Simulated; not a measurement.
# Ellingham lines: oxide stability, oxygen pressures, gas ratios and reactions at interfaces, step by step

A worked calculation. Computed by a small Python program that keeps every step. Command: `OMP_NUM_THREADS=1 python calculate.py 3009293 3009294 out.jsonl elling walk`. One thread of a shared host (Intel(R) Xeon(R) Processor @ 2.30GHz), about 0.01 s of CPU time with the checks. Intermediate numbers are printed to about 6 digits and carried at full precision; extremes and crossings named in words are read from the listed rows.

dG = dH - T dS with constant dH and dS, pure solids at unit activity unless said otherwise, pressures in bar. The gas reaction is 2 H2 + O2 -> 2 H2O. Melting, changes of phase, lower oxides and carbides, which would bend or add lines, are left out.

Inputs (values chosen for the exercise, modelled on TiO2 (oxide 1) and SiO2 (oxide 2)):

| quantity | value | unit |
|---|---|---|
| dH of oxide 1 | -935.7 | kJ/mol O2 |
| dS of oxide 1 | -181 | J/(mol K) |
| dH of oxide 2 | -900.2 | kJ/mol O2 |
| dS of oxide 2 | -177 | J/(mol K) |
| dH of the gas reaction | -492 | kJ/mol O2 |
| dS of the gas reaction | -110 | J/(mol K) |
| metal atoms per O2 in oxide 1, n | 1 | - |
| activity of metal 1 in an alloy | 0.12 | - |
| temperature T | 1075 | K |
| gas ratio supplied, reducing over oxidising | 5.9 | - |
| dH of 2 C + O2 -> 2 CO | -223 | kJ/mol O2 |
| dS of 2 C + O2 -> 2 CO | 175 | J/(mol K) |

Reactions per mole of O2: Ti + O2 -> oxide 1; Si + O2 -> oxide 2. Gas buffer: H2/H2O.

Constants: R = 8.314462618 J/(mol K).

## Free energies and dissociation pressures

dG = dH - T dS; metal and oxide coexist at log10 p(O2) = dG/(R T ln 10).

dG of oxide 1 = -741.125 kJ/mol O2

dG of oxide 2 = -709.925 kJ/mol O2

log10 p(O2) of oxide 1 = -36.0108

log10 p(O2) of oxide 2 = -34.4948

Oxide 1 lies lower, so its metal takes oxygen from the other oxide. Such pressures are far below any vacuum and are set only by buffers.

## Displacement at an interface

Metal 2 + oxide 1 -> metal 1 + oxide 2 has dG_x = dG_2 - dG_1 per mole of O2 moved. With metal 1 dissolved at activity a the reaction gains n R T ln a; it is at equilibrium for log10 a* = -dG_x/(n R T ln 10). The lines cross at T_x = (dH_2 - dH_1)/(dS_2 - dS_1).

dG_x, pure metals = 31.2 kJ/mol O2

dG_x at the activity a = 12.2490 kJ/mol O2

log10 a* = -1.51599

Crossing temperature T_x: none between 300 and 2500 K

Oxide 1 is stable against metal 2, which can dissolve metal 1 only up to the activity 10^-1.5. Compounds of the two metals and mixed oxides are left out and can change the verdict.

## The gas buffer

log10 p(O2) of the gas = dG_gas/(R T ln 10) - 2 log10(ratio); an oxide is in equilibrium with the ratio log10 r* = (dG_gas - dG_oxide)/(2 R T ln 10).

dG of the gas reaction = -373.75 kJ/mol O2

log10 p(O2) of the gas = -19.7020

log10 r* of oxide 1 = 8.92527

log10 r* of oxide 2 = 8.16727

The gas oxidises both metals. The window for selective oxidation is 0.76 decades of the ratio wide.

## Temperature at which the supplied gas reduces oxide 1; reduction by carbon

With r* the gas ratio in equilibrium with oxide 1 (a higher ratio reduces it), r* = ratio at T_r = (dH_gas - dH_1)/(dS_gas - dS_1 + 2 R ln ratio), given only if between 300 and 2500 K. Carbon reduces oxide 1 at 1 bar of CO above T_C = (dH_C - dH_1)/(dS_C - dS_1); log10 p(CO) at T = (dG_1 - dG_C)/(2 R T ln 10).

T_r: none between 300 and 2500 K

T_C = 2001.97 K

log10 p(CO) = -8.01725

The CO line falls with T because the reaction makes gas, while oxide lines rise, so they cross. Pumping CO down to 1e-6 bar lowers T_C to 1217 K. Caution: T_C lies far above the range where constant dH and dS hold.

## The diagram

dG = dH - T dS for each reaction; the gas line is dG_gas - 2 R T ln(ratio), that is R T ln p(O2) of the supplied gas; the ratio in equilibrium with an oxide is log10 r* = (dG_gas - dG_oxide)/(2 R T ln 10).

Lines (kJ/mol O2):

| T (K) | oxide 1 | oxide 2 | supplied gas | log10 r* 1 | log10 r* 2 |
|---|---|---|---|---|---|
| 500 | -845.20 | -811.70 | -451.758 | 21.3218 | 19.5719 |
| 650 | -818.05 | -785.15 | -439.685 | 15.9734 | 14.6515 |
| 800 | -790.90 | -758.60 | -427.612 | 12.6307 | 11.5763 |
| 950 | -763.75 | -732.05 | -415.540 | 10.3436 | 9.4722 |
| 1100 | -736.60 | -705.50 | -403.467 | 8.6803 | 7.9419 |
| 1250 | -709.45 | -678.95 | -391.394 | 7.4161 | 6.7789 |
| 1400 | -682.30 | -652.40 | -379.322 | 6.4229 | 5.8651 |
| 1600 | -646.10 | -617.00 | -363.225 | 5.3882 | 4.9132 |

Oxide 1 is stable in the supplied gas at all these T. Oxide 2 is stable in the supplied gas at all these T. The gap of log10 r* between the oxides goes from 1.7 to 0.5 decades: it is the difference in dG over 2 R T ln 10.

Checks made by the program: the equilibrium ratio against the equilibrium constant of the reduction (relative difference below 1e-10).
